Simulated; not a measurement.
From log10 p(CO) back to temperature T: Ellingham lines: oxide stability, oxygen pressures, gas ratios and reactions at interfaces. Computed by a small Python program. Command: `OMP_NUM_THREADS=1 python calculate.py 3016768 3016769 out.jsonl elling inv`. One thread of a shared host (Intel(R) Xeon(R) Processor @ 2.30GHz), about 0.01 s of CPU time with the checks.

dG = dH - T dS with constant dH and dS, pure solids at unit activity unless said otherwise, pressures in bar. The gas reaction is 2 H2 + O2 -> 2 H2O. Melting, changes of phase, lower oxides and carbides, which would bend or add lines, are left out.

Inputs (values chosen for the exercise, modelled on TiO2 (oxide 1) and WO2 (oxide 2)): dH of oxide 1 = -936.2 kJ/mol O2; dS of oxide 1 = -178 J/(mol K); dH of oxide 2 = -578.7 kJ/mol O2; dS of oxide 2 = -167 J/(mol K); dH of the gas reaction = -492 kJ/mol O2; dS of the gas reaction = -110 J/(mol K); gas ratio supplied, reducing over oxidising = 1.2e+06; dH of 2 C + O2 -> 2 CO = -223 kJ/mol O2; dS of 2 C + O2 -> 2 CO = 175 J/(mol K).

Reactions per mole of O2: Ti + O2 -> oxide 1; W + O2 -> oxide 2. Gas buffer: H2/H2O.

Constants: R = 8.314462618 J/(mol K).

Method. dG = dH - T dS; metal and oxide coexist at log10 p(O2) = dG/(R T ln 10). With r* the gas ratio in equilibrium with oxide 1 (a higher ratio reduces it), r* = ratio at T_r = (dH_gas - dH_1)/(dS_gas - dS_1 + 2 R ln ratio), given only if between 300 and 2500 K. Carbon reduces oxide 1 at 1 bar of CO above T_C = (dH_C - dH_1)/(dS_C - dS_1); log10 p(CO) at T = (dG_1 - dG_C)/(2 R T ln 10).

Task: A run gave the result below. Find the temperature T, known to lie between 990 and 1600 K.

log10 p(CO) = -7.456244

Result:

Each step takes the trial c = (a f_b - b f_a)/(f_b - f_a), f being the result less the target and a, b, c the logarithms of the listed values; c replaces end b, the old b replaces a if the sign of f changed, and otherwise f_a is halved.

Scan of the range:
```
temperature T (K)  log10 p(CO)
990                   -9.59542
1070                  -8.18872
1160                  -6.83810
1260                  -5.56371
1360                  -4.47673
1480                  -3.36625
1600                  -2.42233
```

False position (Illinois rule, in the logarithm of the input) inside the bracket:
```
step    end a    end b    trial  log10 p(CO)
1     1070.00  1160.00  1117.91     -7.44272
2     1070.00  1117.91  1116.16     -7.46873
3     1117.91  1116.16  1117.00     -7.45624
4     1116.16  1117.00  1117.00     -7.45624
```

log10 p(CO) rises at every point of a 13-point scan of the range (every second point is shown), so one value fits; it is bracketed by 1070 and 1160. Answer: temperature T = 1117 K.

Caution: T_C lies far above the range where constant dH and dS hold.
